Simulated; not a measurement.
Inside a calculation. Model: transient enhanced diffusion after implantation: plus-n interstitials, dissolving clusters and loss to the surface. Computed by a small Python program that keeps every step. Command: `OMP_NUM_THREADS=1 python calculate.py 3011815 3011816 out.jsonl ted walk`. One thread of a shared host (Intel(R) Xeon(R) Processor @ 2.30GHz), about 0.01 s of CPU time with the checks. Intermediate numbers are printed to about 6 digits and carried at full precision; extremes and crossings named in words are read from the listed rows.

The implant leaves n Q interstitials in clusters at depth R_p. While clusters last they hold the free interstitials at a supersaturation S = C_I/C_I*; interstitials drain to the surface, and the part f_I of the dopant diffusion that uses interstitials speeds up in proportion to S.

Inputs (values chosen for the exercise, modelled on indium in silicon):
```
quantity                                        value      unit
dopant prefactor D0                              0.86    cm^2/s
dopant activation energy E                       3.59        eV
interstitial share f_I of the diffusion           0.8         -
prefactor of D_I C_I*                         1.3e+26  1/(cm s)
activation energy of D_I C_I*                    4.99        eV
prefactor S0 of the supersaturation           3.7e-05         -
energy E_S of the supersaturation                1.55        eV
implant dose Q                                1.7e+14    1/cm^2
interstitials kept per ion n                      1.2         -
depth of the damage R_p                            19        nm
surface recombination length L_s                  4.5        nm
starting width of the dopant profile sigma_0       33        nm
anneal (peak) temperature T                       750         C
ramp rate                                         250       C/s
```

Anneal: spike.

Constants: k_B = 8.617333262e-05 eV/K.

## Rates at the anneal temperature

D* = D0 exp(-E/(k_B T)); D_I C_I* = P0 exp(-E_I/(k_B T)); S = 1 + S0 exp(E_S/(k_B T)); flux to the surface J = D_I C_I* (S - 1)/(R_p + L_s); D/D* = f_I S + (1 - f_I)/S, taking vacancies as depleted to 1/S. 1 nm = 1e-7 cm. Temperatures in kelvin are T(C) + 273.15.

equilibrium diffusivity D* = 1.78265e-18 cm^2/s

D_I C_I* = 34.2346 1/(cm s)

supersaturation S = 1597.28

flux J = 2.32545e+10 1/(cm^2 s)

enhancement D/D* = 1277.83

## Duration and total effect at this temperature

The clusters last tau = n Q/J. If they dissolve fully at this T, the extra budget is (D/D* - 1) D* tau.

duration tau = 8772.49 s

extra budget if complete = 1.99674e-11 cm^2

For f_I S well above 1 this is f_I n Q (R_p + L_s) D*/(D_I C_I*) = 2.00e-11 cm^2, which does not depend on S.

## The anneal

Spike: T rises from 600 C to the peak at the ramp rate and falls back at a third of that rate, without hold. Trapezoid rule with 4000 equal temperature steps each way. Integrate dN/dt = -J while N > 0 from N = n Q, and d(Dt)/dt = D* (D/D*) while N > 0, D* afterwards; sigma^2 = sigma_0^2 + 2 (Dt).

budget (Dt) with the transient = 1.46690e-15 cm^2

budget without it = 6.83413e-19 cm^2

share of interstitials left = 0.999954

final width sigma = 33.0044 nm

width without the transient = 33.0000 nm

100 % of the interstitials remain and will act in later steps. The budget is 2150 times the equilibrium one. Caution: at doses this high heavy ions amorphise the silicon, boron forms immobile clusters with interstitials, and loops may form; each changes the number of interstitials released. Caution: a constant S is a simplification: real clusters ripen, so S falls during the anneal; extrinsic diffusion, dopant clustering and the effect of the surface on the dopant profile are ignored.

## Complete anneals at different temperatures

Each row is isothermal and lasts just tau = n Q/J; total budget D* (D/D*) tau, equilibrium part D* tau; sigma^2 = sigma_0^2 + 2 (Dt).

Removing all clusters:
```
T (C)        S      tau (s)  total budget (cm^2)  equilibrium part (cm^2)  sigma (nm)
700    3940.02  6.51219e+04          4.51664e-11              1.43294e-14     100.609
750    1597.28  8.77249e+03          1.99830e-11              1.56383e-14      71.313
800     704.70  1.42444e+03          9.54348e-12              1.69283e-14      54.751
850     334.68  2.71931e+02          4.87190e-12              1.81959e-14      45.424
900     169.62  5.97827e+01          2.63771e-12              1.94384e-14      40.206
950      91.10  1.48757e+01          1.50525e-12              2.06539e-14      37.283
1000     51.57  4.12886e+00          9.01163e-13              2.18411e-14      35.626
1050     30.65  1.26256e+00          5.64103e-13              2.29992e-14      34.667
1100     19.07  4.20871e-01          3.68428e-13              2.41277e-14      34.098
```

tau falls by a factor 150000 from the first row to the last, with an activation energy near E_I - E_S = 3.44 eV. The total budget goes from 4.52e-11 to 3.68e-13 cm^2: a hotter anneal gives less diffusion, as D*/(D_I C_I*) falls with an energy E_I - E = 1.40 eV. This is why damage is removed hot and fast.

Checks made by the program: equilibrium budget against adaptive quadrature (relative difference 2e-07).
